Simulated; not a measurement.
# Gas equilibrium in the Si-H-Cl system over solid silicon: deposition, etching and selectivity, step by step

A worked calculation. Computed by a small Python program that keeps every step. Command: `OMP_NUM_THREADS=1 python calculate.py 3002247 3002248 out.jsonl sicl walk`. One thread of a shared host (Intel(R) Xeon(R) Processor @ 2.30GHz), about 0.2 s of CPU time with the checks. Intermediate numbers are printed to about 5 digits and carried at full precision; extremes and crossings named in words are read from the listed rows.

Ideal gas over pure silicon; species H2, HCl, SiCl4, SiHCl3, SiH2Cl2, SiCl2; Cl2 and SiH4 are negligible. Pressures in bar.

Inputs (values chosen for the exercise, modelled on the Si-H-Cl system):
```
quantity                        value  unit
temperature T                    1060     K
pressure p                        0.1   bar
source per H2 in the feed y_s  0.0026     -
HCl per H2 in the feed y_h          0     -
start: log10 p(HCl)/bar            -2     -
largest number of steps            60     -
```

Silicon source: SiCl4.

dH of formation from Si, H2, Cl2 (kJ/mol): HCl -94.46, SiCl4 -661.5, SiHCl3 -499.4, SiH2Cl2 -324.2, SiCl2 -170.1

dS of formation (J/(mol K)): HCl 5.83, SiCl4 -127, SiHCl3 -106, SiH2Cl2 -91, SiCl2 35.2

Constants: R = 8.314462618 J/(mol K).

## Equilibrium constants

K_i = exp[-(dH_i - T dS_i)/(R T)]. Eliminating Cl2 with HCl, a species SiH_a Cl_c has p = K_i K_HCl^(-c) p(HCl)^c p(H2)^((a - c)/2) =: Q_i p(HCl)^c p(H2)^((a - c)/2).

log10 K_i: HCl 4.959, SiCl4 25.963, SiHCl3 19.072, SiH2Cl2 11.222, SiCl2 10.221

log10 Q_i: SiCl4 6.1262, SiHCl3 4.1945, SiH2Cl2 1.3039, SiCl2 0.3022

## Ratios in the feed

Per H2: Cl = 4 y_s + y_h, H = 2 + y_h, Si = y_s. Cl/H is conserved; Si/Cl is not.

Cl/H = 0.0052

Si/Cl in the feed = 0.25

## Solving for the gas

Two unknowns: for a trial p(HCl), p(H2) follows from the sum of pressures = p; the residual is r = log10[(sum c p)/(2 p(H2) + sum a p)] - log10(Cl/H), the sums running over all species with c chlorine and a hydrogen atoms, HCl included. Newton steps in log10 p(HCl) with a backward difference of 1e-6; where no p(H2) fits (a dash) the trial is lowered by 0.5 and later steps stay below it, by halving; the larger root for p(H2) is taken; stop at |r| < 1e-10.

Iteration:
```
step  log10 p(HCl)  p(H2) (bar)  residual r
1          -2.0000            -           -
2          -2.5000            -           -
3          -3.0000     0.098664  3.0967e-01
4          -3.1345     0.099143  3.4860e-02
5          -3.1538     0.099191  5.8279e-04
6          -3.1541     0.099192  1.6743e-07
7          -3.1541     0.099192           0
```

partial pressures (bar): H2 0.099192, HCl 7.0126e-04, SiCl4 3.2865e-05, SiHCl3 5.4407e-05, SiH2Cl2 9.9003e-06, SiCl2 9.9420e-06

converged (1 yes, 0 no) = 1

The main silicon carrier is SiHCl3, with 51 % of the gaseous silicon.

## Deposition or etching

(Si/Cl) in equilibrium = sum of silicon species/(sum c p). Yield = 1 - (Si/Cl)eq/(Si/Cl)feed: positive for deposition, negative for etching. The feed is at the boundary when y_s/(Cl per H2) equals the equilibrium ratio.

Si/Cl in equilibrium = 0.10343

equilibrium yield = 0.58628

share of chlorine as HCl = 0.67714

Up to 59 % of the silicon fed can deposit. Caution: at this temperature surface kinetics limit the rate, and the equilibrium yield only bounds the size of the real one.

## Temperature

The formulas are those given above.

Shares of the gaseous silicon, Si/Cl and yield (1 - (Si/Cl)eq/(Si/Cl)feed):
```
T (K)    SiCl4   SiHCl3  SiH2Cl2    SiCl2    Si/Cl    yield
900    0.39836  0.53766  0.06124  0.00274  0.23613  0.05549
1000   0.36371  0.53098  0.07794  0.02737  0.15809  0.36766
1100   0.24495  0.46203  0.10111  0.19191  0.07274  0.70904
1200   0.07037  0.21050  0.08232  0.63682  0.03547  0.85812
1300   0.01015  0.04999  0.03562  0.90424  0.03021  0.87915
1400   0.00148  0.01138  0.01385  0.97329  0.03170  0.87321
1500   0.00026  0.00300  0.00583  0.99090  0.03431  0.86274
1600   0.00006  0.00093  0.00271  0.99631  0.03707  0.85173
```

Si/Cl in equilibrium is least among these rows at 1300 K (0.0302), where the yield peaks at 0.879. On the cool side the chlorosilanes are stable and hold silicon; on the hot side SiCl2, favoured by entropy, takes it back (0.3 % of the gaseous silicon at 900 K, 99.6 % at 1600 K).

## Source concentration

No added HCl in this table; deposit per H2 = y_s x yield.

At T and p:
```
y_s     Cl/H    Si/Cl        yield  deposit per H2
0.001  0.002  0.03662   8.5354e-01      8.5354e-04
0.003  0.006  0.11527   5.3892e-01      1.6167e-03
0.01    0.02  0.19863   2.0547e-01      2.0547e-03
0.03    0.06  0.23811   4.7569e-02      1.4271e-03
0.06    0.12  0.25006  -2.3053e-04     -1.3832e-05
0.1      0.2  0.25492  -1.9664e-02     -1.9664e-03
0.2      0.4  0.25808  -3.2326e-02     -6.4653e-03
0.35     0.7  0.25878  -3.5139e-02     -1.2299e-02
```

The yield falls from 0.854 to -0.035 as the chlorine content rises, because the chlorides go as higher powers of p(HCl). The deposit per H2 peaks at y_s = 0.01 and turns to etching in the last rows.

Checks made by the program: sum of pressures and Cl/H (relative difference below 1e-10).
